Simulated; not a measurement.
Changing the gap L: sublimation growth of silicon carbide: vapour species, transport through an inert gas, growth rate and heat balance. Computed by a small Python program. Command: `OMP_NUM_THREADS=1 python calculate.py 3121121 3121122 out.jsonl pvt sweep`. One thread of a shared host (Intel(R) Xeon(R) Processor @ 2.30GHz), about 0.01 s of CPU time with the checks.

One-dimensional transport from source to seed; both surfaces are in equilibrium with SiC and carbon. Silicon is in excess in the vapour, so the carbon flux sets the growth. Molar volume of SiC 12.47 cm^3/mol; masses 28.09, 68.18 and 52.11 g/mol for Si, Si2C and SiC2.

Inputs (values chosen for the exercise, of the order of those over SiC in contact with graphite):
```
quantity,value,unit
A(Si),12.79,-
B(Si),27480,K
A(Si2C),14.87,-
B(Si2C),34220,K
A(SiC2),15.1,-
B(SiC2),34080,K
seed temperature T,2450,K
source less seed temperature,24,K
inert gas pressure p,6600,Pa
diffusivity at 273 K and 1e5 Pa,0.14,cm^2/s
temperature exponent of D,1.84,-
sticking coefficient alpha,0.67,-
boule length,0.5,cm
```

Constants: k_B = 1.380649e-23 J/K; u = 1.6605390666e-27 kg; N_A = 6.02214076e+23 1/mol.

Method:
- log10(p_i/Pa) = A_i - B_i/T.
- D = D0 (T_m/273)^n (1e5/p) at the mean temperature T_m. Flux of species i: J_i = (p_source - p_seed)/(R_d + R_i), R_d = k_B T_m L/D, R_i = 2 sqrt(2 pi m_i k_B T_m)/alpha for the two surfaces. Growth rate = (J_Si2C + 2 J_SiC2) V_m/N_A.
- Excess silicon = (J_Si + 2 J_Si2C + J_SiC2)/(J_Si2C + 2 J_SiC2) - 1.

One run for each value:
```
gap L (cm),growth rate (mm/h),R_d/R_i for SiC2
0.05,0.5826,3.5
0.11,0.3027,7.6
0.23,0.1544,15.9
0.48,0.0764,33.1
1.00,0.0373,69.0
2.20,0.0171,151.9
4.70,0.0080,324.4
10.00,0.0038,690.3
```

Describe and explain the trends.

Over the rows, growth rate (mm/h) falls from 0.583 to 0.00378 (exponent d ln y / d ln x -0.83 between the first rows and -1.00 between the last); R_d/R_i for SiC2 rises from 3.45 to 690 (exponent d ln y / d ln x about 1.0 throughout). At the high end the exponent of growth rate is -1.00, close to -1: diffusion through the gas.
